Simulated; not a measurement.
Monte Carlo simulation of one carrier in a uniform electric field: one step, computed by a small program. Command: `OMP_NUM_THREADS=1 python calculate.py 3015375 3015376 out.jsonl mcfl walk`. One thread of a shared host (Intel(R) Xeon(R) Processor @ 2.30GHz), about 3 s of CPU time with the checks.

The force e F acts along +z. Flights end at the constant total rate Gamma; the part of Gamma that the real rates do not fill is self-scattering, which leaves k unchanged. One valley, no impurities and no intervalley scattering.

Task: Flight 1. Parabolic band: E = hbar^2 k^2/(2 m), speed v = hbar k/m, states per spin, volume and energy g(E) = m k/(2 pi^2 hbar^2). Masses are multiplied by m_0 and all formulas are in SI units. Flight: t = -ln(r1)/Gamma; k_z grows by e F t/hbar; E follows from the band; dz = (E_end - E_start)/(e F). Use row 1 of the random numbers.

Inputs (values chosen for the exercise, modelled on AlN): effective mass m = 0.319 m_0; lattice temperature T = 200 K; electric field F = 3 kV/cm.

Crystal: polar. Band: parabolic.

starting wave vector (1/nm): 0.16  0.21  -0.0013

Random numbers (0.02 to 0.98, from up to 60 sets tried for early real events), one row a flight:
```
       r1      r2      r3      r4
1  0.0800  0.5777  0.8825  0.2455
2  0.5638  0.2395  0.3028  0.1103
3  0.3895  0.4642  0.9736  0.1174
4  0.7310  0.0823  0.3947  0.9721
5  0.8376  0.5586  0.9130  0.5966
6  0.2594  0.1936  0.8244  0.7429
7  0.5541  0.8967  0.2185  0.2103
```

Gamma = 148.7038 1e12/s

Constants: e = 1.602176634e-19 C; hbar = 1.054571817e-34 J s; m_0 = 9.1093837015e-31 kg.

Give: flight time t; k at the end of the flight; energy at the end; displacement dz.

Result:

flight time t = 16.98 fs

k at the end of the flight (1/nm): 0.1600  0.2100  0.0064

energy at the end = 8.330 meV

displacement dz = 0.01585 nm
